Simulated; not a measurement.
Inside a calculation. Model: thermal, flicker and telegraph noise of a field-effect transistor. Computed by a small Python program that keeps every step. Command: `OMP_NUM_THREADS=1 python calculate.py 3020267 3020268 out.jsonl noise walk`. One thread of a shared host (Intel(R) Xeon(R) Processor @ 2.30GHz), about 0.01 s of CPU time with the checks. Intermediate numbers are printed to about 6 digits and carried at full precision; extremes and crossings named in words are read from the listed rows.

Strong inversion, threshold roll-off and channel-length modulation left out; noise sources are uncorrelated and are given as one-sided spectral densities.

Inputs (values chosen for the exercise, modelled on a high-k silicon transistor):

| quantity | value | unit |
|---|---|---|
| width W | 15 | micrometre |
| length L | 650 | nm |
| electrical oxide thickness t | 1.2 | nm |
| mobility mu | 320 | cm^2/(V s) |
| saturation velocity v_s | 0.76 | 1e7 cm/s |
| overdrive V_ov | 0.41 | V |
| thermal noise factor gamma | 1.6 | - |
| oxide trap density N_t | 2.6e+18 | 1/(eV cm^3) |
| oxide barrier phi | 2.3 | eV |
| oxide mass m_ox | 0.32 | m_0 |
| frequency f | 60 | Hz |
| temperature T | 200 | K |

Operating region: saturation. Flicker model: number fluctuation.

Constants: eps_0 = 8.8541878128e-12 F/m; hbar = 1.054571817e-34 J s; m_0 = 9.1093837015e-31 kg; e = 1.602176634e-19 C; k_B = 8.617333262e-05 eV/K; k_B = 1.380649e-23 J/K.

## Operating point

C_ox = 3.9 eps_0/t; V_c = 2 v_s L/mu; I = W C_ox v_s V_ov^2/(V_ov + V_c); g_m = W C_ox v_s V_ov (V_ov + 2 V_c)/(V_ov + V_c)^2; g_d0 = mu C_ox (W/L) V_ov.

C_ox = 2.87761 microfarad/cm^2

drain current I = 1576.69 microampere

g_m = 7240.38 microsiemens

g_d0 = 8712.52 microsiemens

## Flicker noise

Tunnelling length lambda = hbar/(2 sqrt(2 m_ox phi)); flat-band noise S_Vfb = e^2 k_B T lambda N_t/(W L C_ox^2 f). S_I = g_m^2 S_Vfb.

tunnelling length lambda = 1.13761 angstrom

S_Vfb = 2.70128e-13 V^2/Hz

flicker S_I = 1.41609e-17 A^2/Hz

flicker S_I/I^2 = 5.69637e-12 1/Hz

## Thermal noise and corner

Thermal: S_I = 4 k_B T gamma g_d0; input-referred S_V = S_I/g_m^2; corner f_c where flicker equals thermal. Total input noise from 1 Hz to f_c: sqrt(S_V,thermal [f_c ln(f_c/1 Hz) + f_c - 1 Hz]).

thermal S_I = 1.53970e-22 A^2/Hz

input-referred thermal noise = 1.71379 nV/sqrt(Hz)

corner frequency f_c = 5.51831e+06 Hz

input noise up to f_c = 16.3649 microvolt

full shot noise 2eI over thermal S_I = 3.28133

At f the noise is flicker dominated (f_c/f = 92000).

## How many traps?

Active traps per decade of time constant: N_dec = N_t k_B T W L lambda ln(10); a single trap at the interface shifts the threshold by e/(W L C_ox) and the current by g_m times that; tunnelling depth for frequency f, z = lambda ln(1/(2 pi f tau_0)), tau_0 = 1e-10 s.

traps per decade = 114.443

threshold step of one trap = 5.71049e-04 mV

current step of one trap = 2.62233e-04 %

depth probed at f = 1.94458 nm

With several traps per decade their Lorentzians merge into 1/f. Caution: the probed depth exceeds the electrical oxide thickness, so in a plain SiO2 film traps would exchange with the gate and the 1/f law flattens.

## Telling the models apart

The formulas are those given above.

Against the overdrive:

| V_ov (V) | I (microampere) | (g_m/I)^2 (1/V^2) | S_I/I^2 (1/Hz) | S_I/g_m^2 (V^2/Hz) |
|---|---|---|---|---|
| 0.20 | 399.15 | 94.0089 | 2.53944e-11 | 2.70128e-13 |
| 0.25 | 614.32 | 59.2958 | 1.60174e-11 | 2.70128e-13 |
| 0.32 | 985.83 | 35.4802 | 9.58421e-12 | 2.70128e-13 |
| 0.40 | 1505.02 | 22.2148 | 6.00085e-12 | 2.70128e-13 |
| 0.50 | 2286.05 | 13.8477 | 3.74066e-12 | 2.70128e-13 |
| 0.63 | 3502.41 | 8.4425 | 2.28057e-12 | 2.70128e-13 |
| 0.80 | 5400.66 | 5.0300 | 1.35874e-12 | 2.70128e-13 |
| 1.00 | 8025.63 | 3.0813 | 8.32334e-13 | 2.70128e-13 |

S_I/I^2 falls as V_ov^-2.07 at first and V_ov^-2.20 at the end; (g_m/I)^2 as V_ov^-2.07 and V_ov^-2.20. The two run parallel and the input-referred noise is flat: the mark of pure number fluctuation.

Checks made by the program: g_m against a numerical derivative of I (relative difference below 1e-10).
